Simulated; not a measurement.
Worked calculation: crystal pulling from the melt: segregation, interface stability, heat balance and point-defect regime. Computed by a small Python program that keeps every step. Command: `OMP_NUM_THREADS=1 python calculate.py 3016628 3016629 out.jsonl pull walk`. One thread of a shared host (Intel(R) Xeon(R) Processor @ 2.30GHz), about 0.01 s of CPU time with the checks. Intermediate numbers are printed to about 5 digits and carried at full precision; extremes and crossings named in words are read from the listed rows.

A dilute solute; steady pulling with a flat interface unless it is found unstable.

Inputs (values chosen for the exercise, modelled on arsenic in silicon):
```
quantity                         value          unit
equilibrium coefficient k0        0.29             -
initial melt concentration C0  2.5e+18        1/cm^3
diffusivity in the melt D      0.00011        cm^2/s
kinematic viscosity nu          0.0029        cm^2/s
crystal rotation                    30           rpm
pull rate V                        0.3        mm/min
gradient in the melt G_L             6          K/cm
solid conductivity k_S            21.2       W/(m K)
melt conductivity k_L             62.9       W/(m K)
latent heat per volume L          4160        J/cm^3
melting point T_m                 1685             K
interface energy gamma            0.39         J/m^2
frozen fraction g                 0.22             -
critical ratio xi_c               0.15  mm^2/(min K)
```

Loss from the melt surface: none.

Constants: k_B = 1.380649e-23 J/K.

## Boundary layer and effective coefficient

delta = 1.61 D^(1/3) nu^(1/6) omega^(-1/2), omega = 2 pi rpm/60; k_eff = k0/[k0 + (1 - k0) exp(-V delta/D)] (Burton, Prim and Slichter); the melt at the interface is enriched by k_eff/k0.

boundary layer delta = 164.35 micrometre

V delta/D = 0.074707

k_eff = 0.30562

enrichment at the interface = 1.0539

k_eff has moved 2.2 % of the way from k0 to 1. A 10 % ripple of V gives striations of 0.52 % in C_s, since d ln k_eff/d ln V = (1 - k_eff) V delta/D.

## Concentration at the frozen fraction g

Axial profile: C_s = k_eff C0 (1 - g)^(k_eff - 1); bulk melt C_L = C_s/k_eff. Usable fraction: the g at which C_s has changed by 30 % from its first value (0.99 at most).

C_s = 9.0792e+17 1/cm^3

C_L = 2.9708e+18 1/cm^3

usable fraction = 0.31466

C_s rises along the crystal.

## Heat balance and the ratio V/G

k_S G_S = k_L G_L + L V; the largest rate for this G_S, with G_L = 0, is k_S G_S/L. Voronkov: the crystal grows vacancy-rich if V/G_S > xi_c and interstitial-rich if below; at fixed G_L the neutral rate solves V = xi_c G_S(V).

gradient in the solid G_S = 27.613 K/cm

largest rate = 0.84433 mm/min

V/G_S = 0.10864 mm^2/(min K)

neutral pull rate = 0.52417 mm/min

V/G_S is 0.72 xi_c: interstitials survive and can form dislocation loops. Latent heat makes up 36 % of the flux.

## Constitutional supercooling

Liquidus slope per concentration (van 't Hoff): |m| = k_B T_m^2 (1 - k0)/L. Solute gradient at the interface: G_C = (V/D) C_s (1 - k0)/k0. Constitutional supercooling sets in when |m| G_C > G_L. Critical C_s from the equality.

|m| = 6.6903e-21 K cm^3

|m| G_C = 0.067598 K/cm

critical C_s = 8.0587e+19 1/cm^3

ratio |m| G_C/G_L = 0.011266

The interface is stable by this test, with a margin of 89.

## Morphological stability

Liquidus slope per concentration (van 't Hoff): |m| = k_B T_m^2 (1 - k0)/L. Solute gradient at the interface: G_C = (V/D) C_s (1 - k0)/k0. Constitutional supercooling sets in when |m| G_C > G_L. Mullins-Sekerka for a thick solute layer: a ripple of wave number w grows if S(w) = -Gam w^2 - G* + |m| G_C (w* - V/D)/(w* - (1 - k0) V/D) > 0, Gam = gamma T_m/L, G* = (k_S G_S + k_L G_L)/(k_S + k_L), w* = V/(2D) + sqrt((V/(2D))^2 + w^2). The critical C_s is that at which the maximum of S over w is zero.

critical C_s, Mullins-Sekerka = 1.5775e+20 1/cm^3

wavelength at onset = 790.89 micrometre

ratio to the constitutional value = 1.9575

The full theory allows 1.96 times more solute: the weighted gradient G* replaces G_L, and capillarity and lateral diffusion help. At g the interface is stable. Caution: the onset wavelength exceeds the stirred boundary layer, so flow cuts off the solute field assumed in this theory.

## Along the crystal

Axial profile: C_s = k_eff C0 (1 - g)^(k_eff - 1); bulk melt C_L = C_s/k_eff.

Axial profile:
```
g     C_s (1/cm^3)  C_s/C_s(0)  the same for k0, no loss  C_s over constitutional limit  C_s over Mullins-Sekerka limit
0.00    7.6405e+17       1.000                     1.000                        0.00948                        0.004843
0.20    8.9210e+17       1.168                     1.172                        0.01107                        0.005655
0.40    1.0894e+18       1.426                     1.437                        0.01352                        0.006906
0.60    1.4436e+18       1.889                     1.917                        0.01791                        0.009151
0.75    2.0007e+18       2.619                     2.676                        0.02483                        0.012683
0.85    2.8525e+18       3.733                     3.846                        0.03540                        0.018082
0.92    4.4136e+18       5.777                     6.009                        0.05477                        0.027978
0.97    8.7212e+18      11.414                    12.057                        0.10822                        0.055285
```

C_s changes by a factor 11.4 up to g = 0.97, against 12.1 for k0 without loss. Neither limit is reached.

Checks made by the program: the striation formula against a difference (relative difference 3e-10).
